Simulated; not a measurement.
Low-temperature mobility of a two-dimensional electron gas with static screening: one step, computed by a small program.

One subband is filled, the gas is degenerate and scatters at the Fermi circle; one permittivity serves on both sides of the interface. All formulas are in SI units, masses times m_0. Piezoelectric and polar phonons are left out, and n_s is taken as set by a gate, independent of N_i.

Question. Interface roughness. Form factors with u = q/b: screening G(q) = [1 + 9u/8 + 3u^2/8]/(1 + u)^3, remote charge P(q) = exp(-q d)/(1 + u)^3. Dielectric function eps(q) = 1 + q_TF G(q)/q, with q = 2 k_F sin(theta/2). Roughness: <|U|^2> = (e F)^2 S(q), S = pi Delta^2 Lambda^2/(1 + q^2 Lambda^2/2)^(3/2). 1/tau_t = (m/(pi hbar^3)) int_0^pi (1 - cos theta) <|U|^2>/eps(q)^2 dtheta; the quantum rate 1/tau_q drops the factor (1 - cos theta); 200 Gauss-Legendre points in s with theta = pi s^2, s from 0 to 1; mu = e tau_t/m.

Inputs (values chosen for the exercise, modelled on a ZnO heterojunction):
```
quantity,value,unit
in-plane mass m,0.299,m_0
permittivity eps,8.16,-
roughness height Delta,0.72,nm
correlation length Lambda,1,nm
remote charge density N_i,5.3e+11,1/cm^2
distance d of the charges from the interface,10,nm
temperature T,40,K
```

Wave function: Fang-Howard. Roughness spectrum: exponential.

k_F = 0.2020908 1/nm

b = 0.6671947 1/nm

q_TF = 1.384873 1/nm

effective field F = 0.08559705 MV/cm

Constants: m_0 = 9.1093837015e-31 kg; hbar = 1.054571817e-34 J s; e = 1.602176634e-19 C; eps_0 = 8.8541878128e-12 F/m.

Give: tau_t, roughness; tau_q, roughness; roughness mobility; tau_t/tau_q, roughness.

Answer.

tau_t, roughness = 13.04 ps

tau_q, roughness = 19.60 ps

roughness mobility = 76697 cm^2/(V s)

tau_t/tau_q, roughness = 0.6651

k_F Lambda = 0.20: the roughness is short against the Fermi wavelength and scatters through large angles. Caution: k_B T exceeds a quarter of E_F, so scattering at the Fermi circle alone and zero-temperature screening are rough.

The run behind this took 0.02 s of wall time on one thread of Intel Xeon at 2.3 GHz. The host was shared with other jobs.
